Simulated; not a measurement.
Monte Carlo simulation of one carrier in a uniform electric field: one step, computed by a small program.

The force e F acts along +z. Flights end at the constant total rate Gamma; the part of Gamma that the real rates do not fill is self-scattering, which leaves k unchanged. One valley, no impurities and no intervalley scattering.

Task: Scattering event 1. Kane band: hbar^2 k^2/(2 m) = E (1 + alpha E), speed v = hbar k/(m (1 + 2 alpha E)), states per spin, volume and energy g(E) = m k (1 + 2 alpha E)/(2 pi^2 hbar^2); overlap factors are set to 1. Masses are multiplied by m_0 and all formulas are in SI units. Phonon occupation N_q = 1/(exp(hbar w/(k_B T)) - 1). Acoustic deformation potential (elastic, equipartition, absorption and emission together): 1/tau = 2 pi k_B T D_A^2 g(E)/(hbar rho v_l^2). Polar optical, unscreened: W = e^2 w (1/eps_inf - 1/eps_s) m (1 + 2 alpha E') ln|(k + k')/(k - k')| / (4 pi eps_0 hbar^2 k), times N_q for absorption (E' = E + hbar w) and N_q + 1 for emission (E' = E - hbar w > 0), with alpha = 0 for a parabolic band; mean cosine of the angle <cos> = (k^2 + k'^2)/(2 k k') - 1/ln|(k + k')/(k - k')|. Choice: with cumulative rates in the order acoustic, absorption, emission, the process is the first whose sum exceeds r2 Gamma; if none, self-scattering. Final state: E' = E, E + hbar w or E - hbar w gives k'. Isotropic processes: cos(theta) = 1 - 2 r3 from the z axis, phi = 2 pi r4, k' (sin theta cos phi, sin theta sin phi, cos theta). Polar processes: cos(b) = [1 + xi - (1 + 2 xi)^r3]/xi, xi = 2 k k'/(k - k')^2, b from the old direction n; new direction cos b n + sin b (cos phi e1 + sin phi e2), e1 = (z x n)/|z x n|, e2 = n x e1. Use row 1 of the random numbers.

Inputs (values chosen for the exercise, modelled on InP):

| quantity | value | unit |
|---|---|---|
| effective mass m | 0.0792 | m_0 |
| non-parabolicity alpha | 0.78 | 1/eV |
| static permittivity eps_s | 12.5 | - |
| high-frequency permittivity eps_inf | 9.6 | - |
| density rho | 4810 | kg/m^3 |
| sound velocity v_l | 5260 | m/s |
| acoustic deformation potential D_A | 6.9 | eV |
| optical phonon energy hbar w | 42.5 | meV |
| lattice temperature T | 300 | K |

Crystal: polar. Band: Kane.

k at the end of the flight (1/nm): -0.1300000  0.2600000  0.2303075

Random numbers (0.02 to 0.98, from up to 60 sets tried for early real events), one row a flight:
```
       r1      r2      r3      r4
1  0.9269  0.2307  0.1299  0.7554
2  0.4314  0.7178  0.3145  0.4953
3  0.2966  0.5678  0.9688  0.6109
4  0.2007  0.3457  0.0808  0.5291
5  0.4444  0.7628  0.6951  0.1729
6  0.8974  0.2349  0.7946  0.2020
7  0.5875  0.5076  0.4183  0.2598
```

Gamma = 19.87681 1e12/s

Constants: hbar = 1.054571817e-34 J s; m_0 = 9.1093837015e-31 kg; e = 1.602176634e-19 C; k_B = 1.380649e-23 J/K; hbar = 6.582119569e-16 eV s; eps_0 = 8.8541878128e-12 F/m; k_B = 8.617333262e-05 eV/K.

Give: cumulative rates; r2 Gamma; process chosen; k after event 1, the start of the next flight.

Result:

cumulative rates (1e12/s): acoustic 0.30, absorption 3.81, emission 14.05

r2 Gamma = 4.586 1e12/s

Process chosen: emission

k after event 1, the start of the next flight (1/nm): -0.0912  0.1768  0.0621

Time and hardware: the run behind this needed 3.4 s (wall time) on one thread of Intel Xeon at 2.3 GHz. The host was shared with other jobs, which can slow a run.
